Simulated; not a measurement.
Gas equilibrium in the Si-H-Cl system over solid silicon: deposition, etching and selectivity: one step, computed by a small program.

Ideal gas over pure silicon; species H2, HCl, SiCl4, SiHCl3, SiH2Cl2, SiCl2; Cl2 and SiH4 are negligible. Pressures in bar.

Problem. Deposition or etching. (Si/Cl) in equilibrium = sum of silicon species/(sum c p). Yield = 1 - (Si/Cl)eq/(Si/Cl)feed: positive for deposition, negative for etching. The feed is at the boundary when y_s/(Cl per H2) equals the equilibrium ratio.

Inputs (values chosen for the exercise, modelled on the Si-H-Cl system): temperature T = 1460 K.

Silicon source: SiH2Cl2.

partial pressures (bar): H2 0.09465455, HCl 0.004354711, SiCl4 6.829260e-06, SiHCl3 1.928609e-05, SiH2Cl2 6.799442e-06, SiCl2 9.578258e-04

Si/Cl in the feed = 0.5

Give: Si/Cl in equilibrium; equilibrium yield; share of chlorine as HCl.

Solution.

Si/Cl in equilibrium = 0.1556

equilibrium yield = 0.6889

share of chlorine as HCl = 0.6837

Up to 69 % of the silicon fed can deposit.

Run time: the run behind this took 0.16 s (wall time) on one thread of Intel Xeon at 2.3 GHz. The host was shared with other jobs, which can slow a run.
